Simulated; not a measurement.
Ellingham lines: oxide stability, oxygen pressures, gas ratios and reactions at interfaces. From log10 r* of oxide 2 back to temperature T. Computed by a small Python program. Command: `OMP_NUM_THREADS=1 python calculate.py 3003072 3003073 out.jsonl elling inv`. One thread of a shared host (Intel(R) Xeon(R) Processor @ 2.30GHz), about 0.01 s of CPU time with the checks.

dG = dH - T dS with constant dH and dS, pure solids at unit activity unless said otherwise, pressures in bar. The gas reaction is 2 H2 + O2 -> 2 H2O. Melting, changes of phase, lower oxides and carbides, which would bend or add lines, are left out.

Inputs (values chosen for the exercise, modelled on HfO2 (oxide 1) and TiO2 (oxide 2)):
```
quantity                                      value       unit
dH of oxide 1                                 -1149  kJ/mol O2
dS of oxide 1                                  -193  J/(mol K)
dH of oxide 2                                -935.8  kJ/mol O2
dS of oxide 2                                  -177  J/(mol K)
dH of the gas reaction                         -492  kJ/mol O2
dS of the gas reaction                         -110  J/(mol K)
gas ratio supplied, reducing over oxidising     1.5          -
```

Reactions per mole of O2: Hf + O2 -> oxide 1; Ti + O2 -> oxide 2. Gas buffer: H2/H2O.

Constants: R = 8.314462618 J/(mol K).

Method. dG = dH - T dS; metal and oxide coexist at log10 p(O2) = dG/(R T ln 10). log10 p(O2) of the gas = dG_gas/(R T ln 10) - 2 log10(ratio); an oxide is in equilibrium with the ratio log10 r* = (dG_gas - dG_oxide)/(2 R T ln 10).

Task: A run gave the result below. Find the temperature T, known to lie between 980 and 1300 K.

log10 r* of oxide 2 = 9.153881

Result:

Each step takes the trial c = (a f_b - b f_a)/(f_b - f_a), f being the result less the target and a, b, c the logarithms of the listed values; c replaces end b, the old b replaces a if the sign of f changed, and otherwise f_a is halved.

Scan of the range:
```
temperature T (K)  log10 r* of oxide 2
980                            10.0774
1030                            9.5032
1080                            8.9822
1130                            8.5074
1180                            8.0728
1240                            7.5975
1300                            7.1661
```

False position (Illinois rule, in the logarithm of the input) inside the bracket:
```
step    end a    end b    trial  log10 r* of oxide 2
1     1030.00  1080.00  1063.27              9.15116
2     1030.00  1063.27  1062.75              9.15648
3     1063.27  1062.75  1063.00              9.15388
4     1062.75  1063.00  1063.00              9.15388
```

log10 r* of oxide 2 falls at every point of a 13-point scan of the range (every second point is shown), so one value fits; it is bracketed by 1030 and 1080. Answer: temperature T = 1063 K.
